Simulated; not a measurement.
Changing the trap density D_0: MOS capacitor with interface traps: C-V stretch-out, conductance peak and subthreshold swing. Computed by a small Python program. Command: `OMP_NUM_THREADS=1 python calculate.py 3001992 3001993 out.jsonl mostraps sweep`. One thread of a shared host (Intel(R) Xeon(R) Processor @ 2.30GHz), about 0.01 s of CPU time with the checks.

Energies at the interface are counted from the valence band. psi > 0 means bending towards depletion, so the surface potential is -psi. Boltzmann statistics, full ionisation, no quantum confinement. Traps are neutral when filled up to E_n, with a sharp (zero-temperature) occupation.

Inputs (values chosen for the exercise, modelled on 4H-SiC, with an insulator like HfO2):
```
quantity,value,unit
gap E_g,3.27,eV
electron mass m_e,0.403,m_0
valleys M_c,3,-
hole mass m_h,2,m_0
dielectric constant eps_s,9.54,-
doping N,2.3e+17,cm^-3
insulator constant eps_ox,20.4,-
insulator thickness t_ox,23,nm
work-function difference phi_ms,0.74,V
fixed charge N_f,1.2e+11,cm^-2
neutrality level E_n,1.91,eV
capture cross-section sigma,3e-17,cm^2
band bending towards depletion psi,0.27,V
temperature T,300,K
```

Substrate: n-type. Trap spectrum: flat.

Constants: m_0 = 9.1093837015e-31 kg; k_B = 1.380649e-23 J/K; h = 6.62607015e-34 J s; k_B = 8.617333262e-05 eV/K; eps_0 = 8.8541878128e-12 F/m; e = 1.602176634e-19 C.

Method:
- N_c = 2 M_c (2 pi m_e k_B T/h^2)^(3/2) and N_v = 2 (2 pi m_h k_B T/h^2)^(3/2), masses in units of m_0.
- n_i = sqrt(N_c N_v) exp(-E_g/2 k_B T); E_F = E_g - k_B T ln(N_c/N); phi_B = (k_B T/e) ln(N/n_i); L_D = sqrt(eps_s eps_0 k_B T/(e^2 N)); C_ox = eps_ox eps_0/t_ox.
- With u = psi/k_B T and r = (n_i/N)^2: F = sqrt(exp(-u) + u - 1 + r (exp(u) - u - 1)); Q_s = +sign(u) sqrt(2) eps_s eps_0 (k_B T/e) F/L_D; C_s = (eps_s eps_0/(sqrt(2) L_D)) |1 - exp(-u) + r (exp(u) - 1)|/F; at high frequency, below strong inversion, the terms in r are dropped.
- D(E) = D_0.
- E_F at the interface is E_s = E_F - psi; Q_it = -e int from E_n to E_s of D(E) dE; C_it = e D(E_s) (per volt); V_G = phi_ms - psi - (Q_s + Q_it + e N_f)/C_ox.
- C_LF = [1/C_ox + 1/(C_s + C_it)]^-1; C_HF = [1/C_ox + 1/C_s(HF)]^-1; high-low estimate D = [(1/C_LF - 1/C_ox)^-1 - (1/C_HF - 1/C_ox)^-1]/e; stretch-out |dV_G/d psi| = 1 + (C_s + C_it)/C_ox; swing factor at this bending (the subthreshold swing when psi lies between phi_B and 2 phi_B) S = ln(10) (k_B T/e)(1 + (C_s(HF) + C_it)/C_ox).
- v = sqrt(3 k_B T/m) with the majority mass; surface density n_s = N exp(-psi/k_B T); tau = 1/(sigma v n_s); for a continuum of levels G_p/omega = C_it ln(1 + omega^2 tau^2)/(2 omega tau), which peaks at omega tau = 1.98, the frequency 1.98/(2 pi tau); potential fluctuations are left out.

One run for each value:
```
trap density D_0 (cm^-2 eV^-1),swing factor S (mV/decade),C_LF (microF/cm^2),stretch-out,gate voltage V_G (V),peak of G_p/omega (microF/cm^2)
1.00e+10,78.78,0.19197,1.3235,0.2905,6.4467e-04
3.00e+10,79.03,0.19379,1.3276,0.2945,1.9340e-03
7.00e+10,79.51,0.19740,1.3358,0.3025,4.5127e-03
2.00e+11,81.09,0.20885,1.3623,0.3283,1.2893e-02
4.00e+11,83.52,0.22562,1.4031,0.3681,2.5787e-02
1.00e+12,90.81,0.27053,1.5255,0.4876,6.4467e-02
3.00e+12,115.10,0.37916,1.9335,0.8856,1.9340e-01
8.00e+12,175.82,0.51944,2.9536,1.8807,5.1574e-01
2.00e+13,321.55,0.63994,5.4018,4.2690,1.2893e+00
```

Over the rows, swing factor S (mV/decade) rises from 78.8 to 322 (exponent d ln y / d ln x 0.0028 between the first rows and 0.66 between the last); C_LF (microF/cm^2) rises from 0.192 to 0.640 (exponent d ln y / d ln x 0.0086 between the first rows and 0.23 between the last); stretch-out rises from 1.32 to 5.40 (exponent d ln y / d ln x 0.0028 between the first rows and 0.66 between the last). The exponent of peak of G_p/omega stays at 1: the peak measures D directly.

Caution (all rows): traps deeper than about 24 k_B T and minority carriers reach equilibrium slowly or not at all, so the charges here are limits for very slow sweeps.

Extremes, crossings and ranges named in words are read from the listed rows.
